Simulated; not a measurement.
Image-sensor pixel with a pinned photodiode, signal and noise: two steps of the calculation.

A buried n layer between a heavily doped p+ surface layer and a p layer is emptied into a floating diffusion, read through a source follower with correlated double sampling (reset noise cancelled). One-dimensional abrupt junctions; no blooming, lag or crosstalk.

Inputs (values chosen for the exercise); material values close to those of silicon: temperature T = 300 K; band gap Eg = 1.11 eV; relative permittivity of the semiconductor eps_r = 11.9; conduction-band density of states at T Nc = 2.81e19 cm^-3; valence-band density of states at T Nv = 2.66e19 cm^-3; photodiode area A = 4.6 um^2; doping of the buried n layer Nn = 1.3e17 cm^-3; thickness of that layer a = 170 nm; doping of the p layer below Np = 1.2e15 cm^-3; built-in voltage Vb = 0.8 V; absorption coefficient (light near 750 nm) al = 0.124 1/um; optical loss before the silicon Rf = 0.16; dead layer x1 = 0.04 um; depth of collection x2 = 2.5 um; generation lifetime tg = 0.029 s; depleted depth Wd = 1.2 um; diffusion dark flux per ni^2 Jd = 2e6 x 1e-20 cm^4/s.

Constants: q = 1.602176634e-19 C, kB = 1.380649e-23 J/K, Vt = kB T/q, eps0 = 8.8541878128e-14 F/cm where lengths are in cm. Results are converted to the units shown.

Task 1. Pinning voltage and diode capacity. With k = 1 + Nn/Np, the two depletion regions meet at depth x = a sqrt(k)/(1 + sqrt(k)) from the p+ side; pinning voltage Vp = q Nn x^2/(2 eps0 eps_r) - Vb. Electrons in the diode at zero bias: Nn A [a - x0 (1 + 1/sqrt(k))], x0 = sqrt(2 eps0 eps_r Vb/(q Nn)).

Give: k; x; Vp; diode capacity.

Result 1.

k = 109.33
x = 155.16 nm
Vp = 1.5795 V
diode capacity = 42715 electrons

Task 2. Quantum efficiency and dark current. QE = (1 - Rf)[exp(-al x1) - exp(-al x2)]. ni = sqrt(Nc Nv) exp(-Eg/(2 Vt)), Eg in volts; dark rates ni Wd A/tg (generation) and Jd ni^2 A (diffusion).

Find: QE; ni; generation rate; diffusion rate.

Result 2.

QE = 0.21975
ni = 1.2978e10 cm^-3
generation rate = 2.4703 electrons/s
diffusion rate = 0.15495 electrons/s

Of the light that enters, 0.49 % is lost in the dead layer and 73 % passes the collecting depth.

A small program, `OMP_NUM_THREADS=1 python calculate.py 2630018 2630019 out.jsonl`; Intel Xeon 2.30GHz, shared host, one thread, about 0.01 s.
